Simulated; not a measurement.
Hydrogen passivation and dissociation of interface defects with a spread of activation energies: one step, computed by a small program. Command: `OMP_NUM_THREADS=1 python calculate.py 3029639 3029640 out.jsonl passivation walk`. One thread of a shared host (Intel(R) Xeon(R) Processor @ 2.30GHz), about 0.01 s of CPU time with the checks.

Active defects P react as P + H2 -> HP + H and HP -> P + H; released atomic hydrogen is removed. All defects start active. Activation energies are normally distributed, independently for the two reactions.

Task: Sites at the mean energies. a = k_f0 [H2] exp(-E_f/k_B T), b = k_d0 exp(-E_d/k_B T); the active share of one kind of site is b/(a + b) + (a/(a + b)) exp(-(a + b) t).

Inputs (values chosen for the exercise, close to those used for dangling bonds at Si/SiO2):
```
quantity                        value    unit
mean passivation energy E_f      1.43      eV
prefactor k_f0                  3e-08  cm^3/s
mean dissociation energy E_d     2.78      eV
prefactor k_d0                4.1e+12     1/s
dissolved hydrogen [H2]       5.4e+16   cm^-3
anneal temperature T              560       K
anneal time t                    3400       s
```

Ambient: hydrogen.

Constants: k_B = 8.617333262e-05 eV/K.

Give: passivation rate a; dissociation rate b; active share, single energy; steady active share, single energy.

Result:

passivation rate a = 2.188e-04 1/s

dissociation rate b = 3.925e-13 1/s

active share, single energy = 0.4752

steady active share, single energy = 1.794e-09
